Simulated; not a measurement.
# Charge stability of a double quantum dot, constant-interaction model with a charge sensor, step by step

Computed by a small program: `OMP_NUM_THREADS=1 python calculate.py 2470014 2470015 out.jsonl`, one thread of a shared Intel Xeon 2.30GHz, about 0.01 s for the whole run. Printed values are rounded.

Capacitance matrix C = [[C1, -Cm], [-Cm, C2]], C1 = G1 + X1 + Cm + L1, C2 = G2 + X2 + Cm + L2. Gate charges n1 = (G1 V1 + X1 V2)/q, n2 = (X2 V1 + G2 V2)/q. The state (N1, N2) has U = (1/2) d^T E d with d = (N1 - n1, N2 - n2) and E = q^2 C^(-1). Leads at 0 V; no tunnel coupling, spin or level spacing. The sensor reads s1 <N1> + s2 <N2>.

Parameters, values chosen for the exercise: gate 1 to dot 1 G1 = 1.9 aF; gate 2 to dot 2 G2 = 1.4 aF; gate 2 to dot 1 X1 = 0.063 aF; gate 1 to dot 2 X2 = 0.42 aF; between the dots Cm = 3.8 aF; dot 1 to leads and ground L1 = 9.9 aF; dot 2 to leads and ground L2 = 3.7 aF; sensor weight of dot 1 s1 = 0.83; sensor weight of dot 2 s2 = 0.32; temperature T = 5.9 K; voltage of gate 1 V1 = 132 mV; voltage of gate 2 V2 = 19.2 mV.

Constants: q = 1.602176634e-19 C, kB = 1.380649e-23 J/K, Vt = kB T/q. Results are converted to the units shown.

## Charging energies and lever arms

E = q^2 C^(-1) holds EC1, EC2 on the diagonal and ECm off it; the lever arms are A = C^(-1) [[G1, X1], [X2, G2]] (row: dot, column: gate).

C (aF):
```
        1     2
1  15.663  -3.8
2    -3.8  9.32
```

E (meV):
```
          1         2
1  11.35197   4.62849
2   4.62849  19.07789
```

lever arms (eV/V):
```
           1          2
1  0.1467548  0.0449080
2  0.1049000  0.1685247
```

gate charges: n1 1.572920, n2 0.513801

ECm is 31.5 % of the geometric mean of EC1 and EC2.

## Energies and occupation of the charge states

U for N1, N2 = 0, 1, 2; p is proportional to exp(-U/kB T), normalised over these nine states.

```
state   U (meV)          p
(0,0)  20.30162  0.0000000
(0,1)  12.75809  0.0000000
(0,2)  24.29244  0.0000000
(1,0)   5.74374  0.0011409
(1,1)   2.82870  0.3525938
(1,2)  18.99154  0.0000000
(2,0)   2.53784  0.6247816
(2,1)   4.25127  0.0214837
(2,2)  25.04260  0.0000000
```

mean charges: <N1> 1.646265, <N2> 0.374077
sensor signal = 1.486105

The ground state is (2,0), 0.291 meV (0.572 kB T) below (1,1).

## Triple points

The states (0,0), (1,0), (0,1) meet where E n = (EC1/2, EC2/2), and (1,1), (1,0), (0,1) where E n = (EC1/2 + ECm, EC2/2 + ECm); the gate voltages follow from n.

gate charges:
```
                       n1         n2
electron point  0.3286465  0.4202671
hole point      0.6713535  0.5797329
```

gate voltages (mV):
```
                      V1        V2
electron point  26.38080  40.18162
hole point      54.95877  49.85769
```

distance between the points = 30.17162 mV

The line between the two points is the (1,0)-(0,1) transition, where an electron moves from dot to dot.
